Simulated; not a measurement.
Worked calculation: low-temperature mobility of a two-dimensional electron gas with static screening. Computed by a small Python program that keeps every step. Command: `OMP_NUM_THREADS=1 python calculate.py 3020128 3020129 out.jsonl twodeg walk`. One thread of a shared host (Intel(R) Xeon(R) Processor @ 2.30GHz), about 0.01 s of CPU time with the checks. Intermediate numbers are printed to about 6 digits and carried at full precision; extremes and crossings named in words are read from the listed rows.

One subband is filled, the gas is degenerate and scatters at the Fermi circle; one permittivity serves on both sides of the interface. All formulas are in SI units, masses times m_0. Piezoelectric and polar phonons are left out, and n_s is taken as set by a gate, independent of N_i.

Inputs (values chosen for the exercise, modelled on a ZnO heterojunction):
```
quantity                                        value    unit
in-plane mass m                                 0.311     m_0
mass across the layer m_z                       0.306     m_0
permittivity eps                                 8.27       -
valley degeneracy g_v                               1       -
sheet density n_s                             4.2e+11  1/cm^2
depletion charge N_d                          5.1e+10  1/cm^2
roughness height Delta                           0.27      nm
correlation length Lambda                          12      nm
remote charge density N_i                     1.1e+12  1/cm^2
distance d of the charges from the interface      4.3      nm
density rho                                      5610  kg/m^3
sound velocity v_l                               6400     m/s
deformation potential D_A                         7.7      eV
temperature T                                     4.2       K
```

Wave function: ideal sheet. Roughness spectrum: exponential.

Constants: m_0 = 9.1093837015e-31 kg; e = 1.602176634e-19 C; eps_0 = 8.8541878128e-12 F/m; hbar = 1.054571817e-34 J s; k_B = 1.380649e-23 J/K.

## Fermi circle, screening and layer thickness

k_F = sqrt(2 pi n_s/g_v); E_F = hbar^2 k_F^2/(2 m); q_TF = g_v m e^2/(2 pi eps eps_0 hbar^2); Fang-Howard parameter b = [12 m_z e^2 (N_d + 11 n_s/32)/(eps eps_0 hbar^2)]^(1/3), mean depth 3/b; effective field F = e (N_d + n_s/2)/(eps eps_0).

k_F = 0.162448 1/nm

E_F = 3.23290 meV

q_TF = 1.42129 1/nm

b = 0.590598 1/nm

mean depth = 5.07960 nm

effective field F = 0.0571080 MV/cm

q_TF/(2 k_F) = 4.37: screening is strong for back-scattering.

## The integrands at a few angles

Form factors of a sheet of zero thickness: G(q) = 1, P(q) = exp(-q d). Dielectric function eps(q) = 1 + q_TF G(q)/q, with q = 2 k_F sin(theta/2). Roughness: <|U|^2> = (e F)^2 S(q), S = pi Delta^2 Lambda^2/(1 + q^2 Lambda^2/2)^(3/2). Remote charges: <|U|^2> = N_i [e^2 P(q)/(2 eps eps_0 q)]^2. The last two columns are (m/(pi hbar^3)) <|U|^2>/eps(q)^2.

Integrands (1e9/(s rad)):
```
theta (degrees)  q (1/nm)  G   eps(q)  roughness  remote charges
5                0.014172  1  101.290    0.20250         11164.0
15               0.042407  1   34.515    1.48451          8422.5
30               0.084089  1   17.902    3.57298          5563.8
60               0.162448  1    9.749    4.52252          2562.3
90               0.229736  1    7.187    3.90844          1321.8
135              0.300165  1    5.735    3.15050           663.5
180              0.324896  1    5.375    2.91389           521.3
```

## Interface roughness

1/tau_t = (m/(pi hbar^3)) int_0^pi (1 - cos theta) <|U|^2>/eps(q)^2 dtheta; the quantum rate 1/tau_q drops the factor (1 - cos theta); 200 Gauss-Legendre points in s with theta = pi s^2, s from 0 to 1; mu = e tau_t/m.

tau_t, roughness = 94.5442 ps

tau_q, roughness = 96.1792 ps

roughness mobility = 534682 cm^2/(V s)

tau_t/tau_q, roughness = 0.983000

k_F Lambda = 1.95.

## Remote charges

The formulas are those given above.

tau_t, charges = 0.309984 ps

tau_q, charges = 0.114939 ps

remote-charge mobility = 1753.07 cm^2/(V s)

tau_t/tau_q, charges = 2.69695

With D = d = 4.30 nm, k_F D = 0.70 and q_TF D = 6.11. When both are large, only small angles survive the factor exp(-2 q D) and tau_t/tau_q tends to (2 k_F D)^2, here 1.95; that limit is not reached.

## Acoustic phonons

Unscreened deformation potential in equipartition: 1/tau = m D_A^2 k_B T I/(rho v_l^2 hbar^3), I = int |psi|^4 dz = 3 b/16 for the Fang-Howard function (used for both wave-function options); mu = e tau/m. Bloch-Grueneisen temperature T_BG = 2 hbar v_l k_F/k_B.

acoustic mobility = 550472 cm^2/(V s)

T_BG = 15.8824 K

Caution: T is below the Bloch-Grueneisen temperature T_BG, so equipartition fails: the acoustic mobility is only a lower bound and the acoustic share of 1/mu is overstated.

## All together

At the Fermi circle the rates add, so 1/mu is the sum; sheet resistance 1/(n_s e mu); mean free path hbar k_F mu/e; the quantum time adds the rates 1/tau_q, with the isotropic acoustic rate e/(m mu).

Mobilities:
```
process           mu (cm^2/(V s))  share of 1/mu (%)
roughness                  534682           0.325766
remote charges            1753.07            99.3578
acoustic phonons           550472           0.316422
```

mobility mu = 1741.81 cm^2/(V s)

sheet resistance = 8531.76 ohm

mean free path = 18.6244 nm

Dingle ratio tau_t/tau_q = 2.68600

The largest single share of 1/mu (99 %) belongs to remote charges: they are many or near enough that screening leaves their potential the strongest. The Dingle ratio of 2.69 lies between the short-range and smooth limits. Caution: k_F l is below 5, so the Boltzmann picture is near its limit and localisation corrections matter.

Checks made by the program: angular integral against adaptive quadrature (relative difference below 1e-10).
